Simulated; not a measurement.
# Changing the starting radius r0

Model: diffusion-limited precipitation (Ham) of oxygen in silicon, with curvature and internal gettering. Computed by a small Python program. Command: `OMP_NUM_THREADS=1 python calculate.py 3001967 3001968 out.jsonl oxyprecip sweep`. One thread of a shared host (Intel(R) Xeon(R) Processor @ 2.30GHz), about 0.03 s of CPU time with the checks.

N equal spheres grow from a supersaturated solution; each draws the steady flux of an isolated sphere, and the matrix concentration C falls as they grow.

Inputs (values chosen for the exercise, modelled on interstitial oxygen and iron in Czochralski silicon): oxygen concentration C0 = 6.8e+17 1/cm^3; solubility prefactor = 8.1e+22 1/cm^3; solubility energy = 1.51 eV; diffusion prefactor = 0.13 cm^2/s; diffusion energy = 2.55 eV; oxygen density in the precipitate C_p = 4.6e+22 1/cm^3; interface energy gamma = 0.41 J/m^2; precipitate density N = 2e+09 1/cm^3; temperature T = 1075 C; time t = 46 h.

Constants: k_B = 8.617333262e-05 eV/K; k_B = 1.380649e-23 J/K.

Method:
- C* and D are prefactor x exp(-energy/(k_B T)); S = C0/C*; capillary length l = 2 gamma/(C_p k_B T); critical radius r_c = l/ln S (strain ignored).
- Temperatures in kelvin are T(C) + 273.15.
- dr/dt = D (C - C* exp(l/r))/(C_p r), C = C0 - (4 pi/3) N C_p (r^3 - r0^3), integrated adaptively (tolerance 1e-10); oxygen precipitated = C0 - C, its share of the excess = (C0 - C)/(C0 - C*).

One run for each value:
```
starting radius r0 (nm)  radius r (nm)  oxygen precipitated (1/cm^3)  critical radius r_c (nm)
0.94                             95.02                     3.306e+17                    0.7312
1.40                             95.02                     3.306e+17                    0.7312
2.20                             95.03                     3.307e+17                    0.7312
3.40                             95.04                     3.308e+17                    0.7312
5.10                             95.07                     3.311e+17                    0.7312
7.80                             95.15                     3.318e+17                    0.7312
12.00                            95.34                     3.332e+17                    0.7312
```

Over the rows, radius r (nm) rises from 95.02 to 95.34; oxygen precipitated (1/cm^3) rises from 3.306e17 to 3.332e17 (exponent d ln y / d ln x 2.9e-4 between the first rows and 0.010 between the last). Before depletion r^2 grows by nearly the same amount for every seed well above r_c, so the start matters only while r0 is comparable with r; seeds near r_c lag. Left out: 0.400, 0.610 (the particles are near or below the critical radius and dissolve).
